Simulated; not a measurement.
Silicon, its oxide and volatile SiO: active and passive oxidation, oxide removal in vacuum and hydrogen: one step, computed by a small program.

Ideal gases, pure solids, standard pressure 1e5 Pa; N_Si = 49.9 atoms/nm^3, N_ox = 22.1 SiO2/nm^3, masses SiO 44.085 u and O2 31.998 u.

Problem. Active or passive. At the Si/SiO2 contact p_eq(SiO) = 1e5 Pa x exp[-(dH - T dS)/(2 R T)]. Molecular flow: each O2 that sticks makes two SiO. The surface stays bare (active) while 2 s p_ox/sqrt(M_O2) < alpha p_eq/sqrt(M_SiO), so p_c = alpha p_eq sqrt(M_O2/M_SiO)/(2 s). Etch rate when active = 2 s x flux of O2/N_Si. p_ox = y p.

Inputs (values chosen for the exercise, modelled on the Si-O-H system):
```
quantity                               value       unit
dH of Si + SiO2 -> 2 SiO(g)              687     kJ/mol
dS of Si + SiO2 -> 2 SiO(g)              335  J/(mol K)
temperature T                           1170          K
total pressure p                           1         Pa
oxidant fraction y                       640        ppm
sticking coefficient s                 0.022          -
evaporation coefficient alpha of SiO  0.0096          -
```

Ambient: O2 at low pressure (molecular flow).

Constants: R = 8.314462618 J/(mol K); u = 1.6605390666e-27 kg; k_B = 1.380649e-23 J/K.

Give: oxidant pressure p_ox; critical pressure p_c; p_ox/p_c; etch rate at min(p_ox, p_c); temperature above which the surface stays bare.

Solution.

oxidant pressure p_ox = 6.40e-04 Pa

critical pressure p_c = 0.004821 Pa

p_ox/p_c = 0.1328

etch rate at min(p_ox, p_c) = 0.4611 nm/min

temperature above which the surface stays bare = 1107 K

Active: the surface is free of oxide and is etched in step with the oxidant pressure.

Cost: the run behind this needed 0.01 s of wall time on one thread of Intel Xeon at 2.3 GHz. The host was shared, so the time is rough.
